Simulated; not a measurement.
Crystal pulling from the melt: segregation, interface stability, heat balance and point-defect regime. Changing the pull rate V. Computed by a small Python program. Command: `OMP_NUM_THREADS=1 python calculate.py 3020836 3020837 out.jsonl pull sweep`. One thread of a shared host (Intel(R) Xeon(R) Processor @ 2.30GHz), about 0.03 s of CPU time with the checks.

A dilute solute; steady pulling with a flat interface unless it is found unstable.

Inputs (values chosen for the exercise, modelled on gallium in silicon): equilibrium coefficient k0 = 0.0084; initial melt concentration C0 = 2.2e+19 1/cm^3; diffusivity in the melt D = 0.00012 cm^2/s; kinematic viscosity nu = 0.0039 cm^2/s; crystal rotation = 30 rpm; gradient in the melt G_L = 19 K/cm; solid conductivity k_S = 23.8 W/(m K); melt conductivity k_L = 56.1 W/(m K); latent heat per volume L = 4110 J/cm^3; melting point T_m = 1685 K; interface energy gamma = 0.31 J/m^2; frozen fraction g = 0.65; critical ratio xi_c = 0.14 mm^2/(min K).

Loss from the melt surface: none.

Constants: k_B = 1.380649e-23 J/K.

Method:
- delta = 1.61 D^(1/3) nu^(1/6) omega^(-1/2), omega = 2 pi rpm/60; k_eff = k0/[k0 + (1 - k0) exp(-V delta/D)] (Burton, Prim and Slichter); the melt at the interface is enriched by k_eff/k0.
- Axial profile: C_s = k_eff C0 (1 - g)^(k_eff - 1); bulk melt C_L = C_s/k_eff. Usable fraction: the g at which C_s has changed by 30 % from its first value (0.99 at most).
- k_S G_S = k_L G_L + L V; the largest rate for this G_S, with G_L = 0, is k_S G_S/L. Voronkov: the crystal grows vacancy-rich if V/G_S > xi_c and interstitial-rich if below; at fixed G_L the neutral rate solves V = xi_c G_S(V).
- Liquidus slope per concentration (van 't Hoff): |m| = k_B T_m^2 (1 - k0)/L. Solute gradient at the interface: G_C = (V/D) C_s (1 - k0)/k0. Constitutional supercooling sets in when |m| G_C > G_L. Critical C_s from the equality.
- Mullins-Sekerka for a thick solute layer: a ripple of wave number w grows if S(w) = -Gam w^2 - G* + |m| G_C (w* - V/D)/(w* - (1 - k0) V/D) > 0, Gam = gamma T_m/L, G* = (k_S G_S + k_L G_L)/(k_S + k_L), w* = V/(2D) + sqrt((V/(2D))^2 + w^2).
- The critical C_s is that at which the maximum of S over w is zero.

One run for each value; columns: (1) pull rate V (mm/min); (2) k_eff; (3) V/G_S (mm^2/(min K)); (4) critical C_s (1/cm^3); (5) critical C_s, Mullins-Sekerka (1/cm^3); (6) gradient in the solid G_S (K/cm):
```
(1)       (2)     (3)        (4)        (5)    (6)
0.10  0.00861  0.0210  1.225e+19  1.777e+19   47.7
0.15  0.00871  0.0305  8.169e+18  1.204e+19   49.1
0.23  0.00889  0.0447  5.327e+18  8.045e+18   51.4
0.36  0.00917  0.0653  3.404e+18  5.342e+18   55.1
0.55  0.00961  0.0907  2.228e+18  3.690e+18   60.6
0.84  0.01032  0.1218  1.459e+18  2.609e+18   69.0
1.30  0.01154  0.1581  9.426e+17  1.884e+18   82.2
2.00  0.01369  0.1954  6.127e+17  1.421e+18  102.3
3.00  0.01746  0.2288  4.084e+17  1.134e+18  131.1
```

Over the rows, k_eff rises from 0.00861 to 0.0175 (exponent d ln y / d ln x 0.030 between the first rows and 0.60 between the last); V/G_S (mm^2/(min K)) rises from 0.0210 to 0.229 (exponent d ln y / d ln x 0.93 between the first rows and 0.39 between the last); critical C_s (1/cm^3) falls from 1.23e19 to 4.08e17 (exponent d ln y / d ln x about -1.0 throughout). The exponent of critical C_s stays at -1: G_C is proportional to V. V/G_S grows more slowly than V because latent heat steepens G_S; its ceiling is k_S/L = 0.347 mm^2/(min K). It passes xi_c between 0.840 and 1.30 mm/min.

Caution (all rows): the onset wavelength exceeds the stirred boundary layer, so flow cuts off the solute field assumed in this theory.

Extremes, crossings and ranges named in words are read from the listed rows.
